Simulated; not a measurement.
Changing the roughness of the interface sigma_2: X-ray reflectivity of a thin film on silicon: critical angles, Parratt recursion, fringes and roughness. Computed by a small Python program. Command: `OMP_NUM_THREADS=1 python calculate.py 3120057 3120058 out.jsonl xrr sweep`. One thread of a shared host (Intel(R) Xeon(R) Processor @ 2.30GHz), about 0.01 s of CPU time with the checks.

n = 1 - delta + i beta; the classical electron radius is r_e = 2.8179403e-6 nm. Layer 0 is vacuum, 1 the film, 2 the substrate.

Inputs (values chosen for the exercise, modelled on HfO2 on silicon, copper K-alpha radiation): wavelength lambda = 0.15406 nm; film density rho = 9.25 g/cm^3; effective electrons per unit mass, film = 0.419 mol/g; beta/delta, film = 0.068; film thickness d = 6.7 nm; roughness of the surface sigma_1 = 0.77 nm; substrate density = 2.33 g/cm^3; effective electrons per unit mass, substrate = 0.507 mol/g; beta/delta, substrate = 0.023; grazing angle theta = 1.07 degrees.

Constants: N_A = 6.02214076e+23 1/mol.

Method:
- delta = r_e lambda^2 rho_e/(2 pi), rho_e = density x electrons per mass x N_A; critical angle sqrt(2 delta), q_c = 4 sqrt(pi r_e rho_e).
- k_j = (2 pi/lambda) sqrt(sin^2 theta - 2 delta_j + 2 i beta_j); r_ij = (k_i - k_j)/(k_i + k_j) x exp(-2 k_i k_j sigma^2) (Nevot-Croce); r = (r_01 + r_12 p)/(1 + r_01 r_12 p), p = exp(2 i k_1 d); R = |r|^2.
- Far above the critical angle the period is d theta = lambda/(2 d), or 2 pi/d in q; the envelope runs between (|r_01| - |r_12 p|)^2 and (|r_01| + |r_12 p|)^2; contrast = 2 a b/(a^2 + b^2) with a = |r_01|, b = |r_12 p|; roughness factors on the amplitudes are about exp(-q^2 sigma^2/2).

One run for each value:
```
roughness of the interface sigma_2 (nm)  contrast  roughness factor, interface  reflectivity R
0.0                                        0.9709                        1.000        0.002148
0.2                                        0.9799                        0.955        0.002050
0.4                                        0.9971                        0.831        0.001791
0.6                                        0.9911                        0.659        0.001456
0.8                                        0.9149                        0.476        0.001131
1.0                                        0.7446                        0.313        0.000867
1.2                                        0.5213                        0.188        0.000681
1.4                                        0.3173                        0.103        0.000561
1.6                                        0.1721                        0.051        0.000490
```

Over the rows, contrast goes from 0.971 through a maximum among these rows, 0.997 at 0.400, to 0.172; roughness factor, interface falls from 1.00 to 0.0513; reflectivity R falls from 0.00215 to 4.90e-4.

Extremes, crossings and ranges named in words are read from the listed rows.
